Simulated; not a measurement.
# Monte Carlo simulation of one carrier in a uniform electric field, step by step

A worked calculation. Computed by a small Python program that keeps every step. Command: `OMP_NUM_THREADS=1 python calculate.py 3015757 3015758 out.jsonl mcfl walk`. One thread of a shared host (Intel(R) Xeon(R) Processor @ 2.30GHz), about 3 s of CPU time with the checks. Intermediate numbers are printed to about 7 digits and carried at full precision; extremes and crossings named in words are read from the listed rows.

The force e F acts along +z. Flights end at the constant total rate Gamma; the part of Gamma that the real rates do not fill is self-scattering, which leaves k unchanged. One valley, no impurities and no intervalley scattering.

Inputs (values chosen for the exercise, modelled on ZnSe):

| quantity | value | unit |
|---|---|---|
| effective mass m | 0.157 | m_0 |
| static permittivity eps_s | 8.7 | - |
| high-frequency permittivity eps_inf | 5.9 | - |
| density rho | 5270 | kg/m^3 |
| sound velocity v_l | 4670 | m/s |
| acoustic deformation potential D_A | 6.6 | eV |
| optical phonon energy hbar w | 31.2 | meV |
| lattice temperature T | 300 | K |
| electric field F | 1.8 | kV/cm |
| energy E_max up to which Gamma must cover the rates | 0.4 | eV |
| seed of the random numbers | 66014 | - |

Crystal: polar. Band: parabolic.

starting wave vector (1/nm): -0.066  -0.29  0.048

Constants: k_B = 1.380649e-23 J/K; e = 1.602176634e-19 C; hbar = 1.054571817e-34 J s; m_0 = 9.1093837015e-31 kg; hbar = 6.582119569e-16 eV s; eps_0 = 8.8541878128e-12 F/m; k_B = 8.617333262e-05 eV/K.

## Total rate Gamma

Parabolic band: E = hbar^2 k^2/(2 m), speed v = hbar k/m, states per spin, volume and energy g(E) = m k/(2 pi^2 hbar^2). Masses are multiplied by m_0 and all formulas are in SI units. Phonon occupation N_q = 1/(exp(hbar w/(k_B T)) - 1). Acoustic deformation potential (elastic, equipartition, absorption and emission together): 1/tau = 2 pi k_B T D_A^2 g(E)/(hbar rho v_l^2). Polar optical, unscreened: W = e^2 w (1/eps_inf - 1/eps_s) m (1 + 2 alpha E') ln|(k + k')/(k - k')| / (4 pi eps_0 hbar^2 k), times N_q for absorption (E' = E + hbar w) and N_q + 1 for emission (E' = E - hbar w > 0), with alpha = 0 for a parabolic band; mean cosine of the angle <cos> = (k^2 + k'^2)/(2 k k') - 1/ln|(k + k')/(k - k')|. Gamma is 1.05 times the largest total rate on the grid E = (j + 1/2) E_max/400, j = 0..399.

largest total rate = 55.26706 1e12/s

energy of the largest rate = 90.5 meV

Gamma = 58.03041 1e12/s

## Flight 1

Random numbers (0.02 to 0.98, from up to 60 sets tried for early real events), one row a flight:
```
       r1      r2      r3      r4
1  0.3154  0.6938  0.4638  0.7903
2  0.6738  0.1162  0.3048  0.8384
3  0.7977  0.5550  0.2314  0.3061
4  0.9603  0.0770  0.1094  0.1412
5  0.3833  0.7877  0.9495  0.3125
6  0.4821  0.9104  0.6845  0.6849
7  0.0359  0.7959  0.7738  0.9621
```

Flight: t = -ln(r1)/Gamma; k_z grows by e F t/hbar; E follows from the band; dz = (E_end - E_start)/(e F). Use row 1 of the random numbers.

flight time t = 19.88464 fs

k at the end of the flight (1/nm): -0.0660000  -0.2900000  0.0534378

energy at the end = 22.15895 meV

displacement dz = 0.7436611 nm

## Scattering event 1

Choice: with cumulative rates in the order acoustic, absorption, emission, the process is the first whose sum exceeds r2 Gamma; if none, self-scattering. Final state: E' = E, E + hbar w or E - hbar w gives k'. Isotropic processes: cos(theta) = 1 - 2 r3 from the z axis, phi = 2 pi r4, k' (sin theta cos phi, sin theta sin phi, cos theta). Polar processes: cos(b) = [1 + xi - (1 + 2 xi)^r3]/xi, xi = 2 k k'/(k - k')^2, b from the old direction n; new direction cos b n + sin b (cos phi e1 + sin phi e2), e1 = (z x n)/|z x n|, e2 = n x e1.

cumulative rates (1e12/s): acoustic 0.47265, absorption 17.06575, emission 17.06575

r2 Gamma = 40.26150 1e12/s

Process chosen: self-scattering

k after event 1, the start of the next flight (1/nm): -0.0660000  -0.2900000  0.0534378

## Flight 2

Use row 2 of the random numbers.

flight time t = 6.803708 fs

k at the end of the flight (1/nm): -0.0660000  -0.2900000  0.0552984

energy at the end = 22.20805 meV

displacement dz = 0.2727580 nm

## Scattering event 2

The formulas are those given above.

cumulative rates (1e12/s): acoustic 0.47318, absorption 17.06336, emission 17.06336

r2 Gamma = 6.743134 1e12/s

Process chosen: absorption

k after event 2, the start of the next flight (1/nm): 0.0320973  -0.4483183  -0.1343945

## All printed flights

Drift estimate: sum dz / sum t.

Flights:

| flight | t (fs) | E at the end (meV) | dz (nm) | process | k_x (1/nm) | k_y (1/nm) | k_z (1/nm) |
|---|---|---|---|---|---|---|---|
| 1 | 19.88464 | 22.15895 | 0.743661 | self-scattering | -0.0660000 | -0.2900000 | 0.0534378 |
| 2 | 6.80371 | 22.20805 | 0.272758 | absorption | 0.0320973 | -0.4483183 | -0.1343945 |
| 3 | 3.89490 | 53.33885 | -0.384451 | emission | -0.0244947 | -0.2981077 | 0.0419592 |
| 4 | 0.69807 | 22.14274 | 0.021647 | absorption | 0.0463065 | -0.4373368 | 0.1624949 |
| 5 | 16.52474 | 53.70410 | 2.007517 | emission | -0.1114585 | 0.2599109 | 0.1129476 |
| 6 | 12.57278 | 22.69545 | 1.063057 | self-scattering | -0.1114585 | 0.2599109 | 0.1163859 |
| 7 | 57.33232 | 23.64075 | 5.251661 | self-scattering | -0.1114585 | 0.2599109 | 0.1320645 |

drift estimate from these flights = 76253.17 m/s

3 of the 7 flights end in self-scattering. So few flights say little about the drift velocity: the estimate is noise at this length.

## Low-field mobility from the linear Boltzmann equation

On the grid E_j = (j + 1/2) hbar w/12 up to 20 k_B T + 2 hbar w, solve (sum of rates) l(E) = v(E) + W_abs <cos> l(E + hbar w) + W_em <cos> l(E - hbar w); mu_0 = e sum g v l exp(-E/k_B T)/(3 k_B T sum g exp(-E/k_B T)).

low-field mobility mu_0 = 583.8148 cm^2/(V s)

## Long runs: velocity against field

Each row: 250 carriers from a thermal start, 1600 flights each, the first half discarded, random numbers not printed; the error is the standard error over ten groups; the mean energy is taken at the ends of flights, which sample time evenly. Fields at which more than 0.02 % of the events exceed Gamma are left out.

Monte Carlo results:

| F (kV/cm) | drift velocity (1e5 m/s) | error (1e5 m/s) | mu_0 F (1e5 m/s) | mean energy (meV) | real events (%) |
|---|---|---|---|---|---|
| 0.45 | 0.0363 | 0.0070 | 0.0262717 | 39.0 | 56.0 |
| 0.90 | 0.0658 | 0.0085 | 0.0525433 | 38.8 | 56.1 |
| 1.80 | 0.1150 | 0.0090 | 0.1050867 | 39.1 | 56.0 |
| 3.60 | 0.2150 | 0.0085 | 0.2101733 | 39.2 | 56.4 |
| 7.20 | 0.4110 | 0.0067 | 0.4203467 | 41.1 | 57.4 |

At the lowest field the drift velocity is 1.38 +/- 0.27 of the ohmic value mu_0 F, at the highest 0.98 +/- 0.02. The mean energy goes from 39 to 41 meV against the parabolic-band thermal value 3 k_B T/2 = 39 meV: the curve ends near the ohmic line. Only 56 to 57 % of the events are real; the rest is the price of a constant Gamma.

Checks made by the program: energy gained in the printed flights against e F dz (relative difference 8e-09).
